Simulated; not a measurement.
Inside a calculation. Model: transient enhanced diffusion after implantation: plus-n interstitials, dissolving clusters and loss to the surface. Computed by a small Python program that keeps every step. Command: `OMP_NUM_THREADS=1 python calculate.py 3008022 3008023 out.jsonl ted walk`. One thread of a shared host (Intel(R) Xeon(R) Processor @ 2.30GHz), about 0.01 s of CPU time with the checks. Intermediate numbers are printed to about 7 digits and carried at full precision; extremes and crossings named in words are read from the listed rows.

The implant leaves n Q interstitials in clusters at depth R_p. While clusters last they hold the free interstitials at a supersaturation S = C_I/C_I*; interstitials drain to the surface, and the part f_I of the dopant diffusion that uses interstitials speeds up in proportion to S.

Inputs (values chosen for the exercise, modelled on boron in silicon):
```
quantity                                        value      unit
dopant prefactor D0                             0.933    cm^2/s
dopant activation energy E                       3.47        eV
interstitial share f_I of the diffusion             1         -
prefactor of D_I C_I*                         2.1e+26  1/(cm s)
activation energy of D_I C_I*                    4.95        eV
prefactor S0 of the supersaturation           0.00011         -
energy E_S of the supersaturation                1.55        eV
implant dose Q                                7.3e+13    1/cm^2
interstitials kept per ion n                      1.2         -
depth of the damage R_p                            52        nm
surface recombination length L_s                  2.9        nm
starting width of the dopant profile sigma_0      8.5        nm
anneal (peak) temperature T                       950         C
hold time t                                       300         s
```

Anneal: isothermal.

Constants: k_B = 8.617333262e-05 eV/K.

## Rates at the anneal temperature

D* = D0 exp(-E/(k_B T)); D_I C_I* = P0 exp(-E_I/(k_B T)); S = 1 + S0 exp(E_S/(k_B T)); flux to the surface J = D_I C_I* (S - 1)/(R_p + L_s); D/D* = f_I S + (1 - f_I)/S, taking vacancies as depleted to 1/S. 1 nm = 1e-7 cm. Temperatures in kelvin are T(C) + 273.15.

equilibrium diffusivity D* = 4.702690e-15 cm^2/s

D_I C_I* = 844500.2 1/(cm s)

supersaturation S = 268.8550

flux J = 4.120285e+13 1/(cm^2 s)

enhancement D/D* = 268.8550

## Duration and total effect at this temperature

The clusters last tau = n Q/J. If they dissolve fully at this T, the extra budget is (D/D* - 1) D* tau.

duration tau = 2.126067 s

extra budget if complete = 2.678077e-12 cm^2

For f_I S well above 1 this is f_I n Q (R_p + L_s) D*/(D_I C_I*) = 2.68e-12 cm^2, which does not depend on S.

## The anneal

Isothermal: T is constant for the time t. Integrate dN/dt = -J while N > 0 from N = n Q, and d(Dt)/dt = D* (D/D*) while N > 0, D* afterwards; sigma^2 = sigma_0^2 + 2 (Dt).

budget (Dt) with the transient = 4.088884e-12 cm^2

budget without it = 1.410807e-12 cm^2

share of interstitials left = 0

final width sigma = 29.83332 nm

width without the transient = 18.82582 nm

The clusters are gone before the end. The budget is 2.90 times the equilibrium one. Caution: a constant S is a simplification: real clusters ripen, so S falls during the anneal; extrinsic diffusion, dopant clustering and the effect of the surface on the dopant profile are ignored.

## Complete anneals at different temperatures

Each row is isothermal and lasts just tau = n Q/J; total budget D* (D/D*) tau, equilibrium part D* tau; sigma^2 = sigma_0^2 + 2 (Dt).

Removing all clusters:
```
T (C)         S       tau (s)  total budget (cm^2)  equilibrium part (cm^2)  sigma (nm)
700    11711.59  8.442784e+03         9.872882e-11             8.430009e-15    140.7765
750     4746.71  1.164139e+03         4.168080e-11             8.780997e-15     91.6974
800     2093.07  1.930663e+02         1.907185e-11             9.111896e-15     62.3428
850      993.03  3.757357e+01         9.358481e-12             9.424176e-15     44.0902
900      502.30  8.407161e+00         4.881920e-12             9.719201e-15     32.3826
950      268.86  2.126067e+00         2.688075e-12             9.998232e-15     24.6954
1000     151.34  5.989652e-01         1.553152e-12             1.026243e-14     19.5673
1050      89.15  1.856979e-01         9.372291e-13             1.051287e-14     16.1151
1100      54.73  6.269762e-02         5.884224e-13             1.075053e-14     13.7817
```

tau falls by a factor 130000 from the first row to the last, with an activation energy near E_I - E_S = 3.40 eV. The total budget goes from 9.87e-11 to 5.88e-13 cm^2: a hotter anneal gives less diffusion, as D*/(D_I C_I*) falls with an energy E_I - E = 1.48 eV. This is why damage is removed hot and fast.

Checks made by the program: budget against direct integration (relative difference below 1e-10).
